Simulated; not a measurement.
# Diffusion-limited precipitation (Ham) of oxygen in silicon, with curvature and internal gettering, step by step

A worked calculation. Computed by a small Python program that keeps every step. Command: `OMP_NUM_THREADS=1 python calculate.py 3018811 3018812 out.jsonl oxyprecip walk`. One thread of a shared host (Intel(R) Xeon(R) Processor @ 2.30GHz), about 0.02 s of CPU time with the checks. Intermediate numbers are printed to about 7 digits and carried at full precision; extremes and crossings named in words are read from the listed rows.

N equal spheres grow from a supersaturated solution; each draws the steady flux of an isolated sphere, and the matrix concentration C falls as they grow.

Inputs (values chosen for the exercise, modelled on interstitial oxygen and iron in Czochralski silicon):

| quantity | value | unit |
|---|---|---|
| oxygen concentration C0 | 7.7e+17 | 1/cm^3 |
| solubility prefactor | 8.6e+22 | 1/cm^3 |
| solubility energy | 1.52 | eV |
| diffusion prefactor | 0.11 | cm^2/s |
| diffusion energy | 2.54 | eV |
| oxygen density in the precipitate C_p | 4.6e+22 | 1/cm^3 |
| interface energy gamma | 0.49 | J/m^2 |
| precipitate density N | 1.8e+10 | 1/cm^3 |
| starting radius r0 | 1.1 | nm |
| temperature T | 1050 | C |
| time t | 23 | h |
| metal diffusion prefactor | 0.001 | cm^2/s |
| metal diffusion energy | 0.688 | eV |
| gettering temperature T_g | 700 | C |

Constants: k_B = 8.617333262e-05 eV/K; k_B = 1.380649e-23 J/K.

## Solubility, diffusivity and critical radius

C* and D are prefactor x exp(-energy/(k_B T)); S = C0/C*; capillary length l = 2 gamma/(C_p k_B T); critical radius r_c = l/ln S (strain ignored). Temperatures in kelvin are T(C) + 273.15.

solubility C* = 1.396155e+17 1/cm^3

diffusivity D = 2.326617e-11 cm^2/s

supersaturation S = 5.515148

capillary length l = 1.166208 nm

critical radius r_c = 0.6829919 nm

r0 is 1.61 times r_c, so the particles grow.

## Ham scales

Final radius without curvature: r_f = (r0^3 + 3 (C0 - C*)/(4 pi N C_p))^(1/3); time constant tau = 1/(4 pi N D r_f). Early law: r^2 = r0^2 + 2 D t (C0 - C*)/C_p.

final radius r_f = 56.64522 nm

time constant tau = 9.318090 h

radius from the early law = 72.67186 nm

The early law passes the final radius, so it has ceased to apply at this time.

## Growth for the time t

dr/dt = D (C - C* exp(l/r))/(C_p r), C = C0 - (4 pi/3) N C_p (r^3 - r0^3), integrated adaptively (tolerance 1e-10); oxygen precipitated = C0 - C, its share of the excess = (C0 - C)/(C0 - C*).

radius r = 53.15537 nm

oxygen precipitated = 5.209027e+17 1/cm^3

share of the excess precipitated = 0.8263254

t/tau = 2.47: depletion slows the growth.

## Full kinetics against the limiting laws

Share precipitated = (4 pi/3) N C_p (r^3 - r0^3)/(C0 - C*). Early law as above; Avrami form 1 - exp(-(2t/(3 tau))^(3/2)), which has the early slope for r0 = 0; late law 1 - share proportional to exp(-t/tau). Early-law shares above 1 are formal, as that law ignores depletion.

Course of precipitation:

| t/tau | t (h) | r (nm) | share, full | share, early law | share, Avrami |
|---|---|---|---|---|---|
| 0.03 | 0.27954 | 7.78562 | 2.589202e-03 | 2.901465e-03 | 2.824431e-03 |
| 0.10 | 0.93181 | 14.32998 | 1.618279e-02 | 1.735213e-02 | 1.706596e-02 |
| 0.20 | 1.86362 | 20.23634 | 4.558684e-02 | 4.888564e-02 | 4.752027e-02 |
| 0.40 | 3.72724 | 28.23311 | 1.238123e-01 | 1.379905e-01 | 1.286452e-01 |
| 0.70 | 6.52266 | 36.20329 | 2.610630e-01 | 3.191720e-01 | 2.729747e-01 |
| 1.00 | 9.31809 | 41.66708 | 3.980014e-01 | 5.447837e-01 | 4.197702e-01 |
| 1.50 | 13.97713 | 47.59112 | 5.930424e-01 | 1.000555e+00 | 6.321206e-01 |
| 2.00 | 18.63618 | 51.12606 | 7.352518e-01 | 1.540241e+00 | 7.855333e-01 |
| 3.00 | 27.95427 | 54.55592 | 8.933783e-01 | 2.829209e+00 | 9.408943e-01 |
| 4.00 | 37.27236 | 55.81925 | 9.568899e-01 | 4.355549e+00 | 9.871530e-01 |

The share grows as t^1.49 between the second and third rows (3/2 for negligible r0). The early law is within 10 % in 2 of the 10 rows. Between the last rows 1 - share decays at a rate 0.91/tau (1/tau in the late limit without curvature). The Avrami form gives 0.632 against 0.593 at 1.5 tau and 0.987 against 0.957 at 4 tau; its exponent keeps growing as t^(3/2), and it leaves out the curvature that keeps some oxygen in solution.

## Gettering of a fast metal

The precipitates act as perfect sinks: tau_g = 1/(4 pi N r D_m) with r after the time t, D_m = prefactor x exp(-energy/(k_B T_g)); mean spacing N^(-1/3).

metal diffusivity D_m = 2.735049e-07 cm^2/s

gettering time tau_g = 3.040922 s

mean spacing = 3.815714 um

Caution: one size class, no nucleation, no strain and no self-interstitials: real distributions coarsen, and the sinks work only while the metal is supersaturated.

Checks made by the program: integration without curvature against Ham's closed form (relative difference 2e-10).
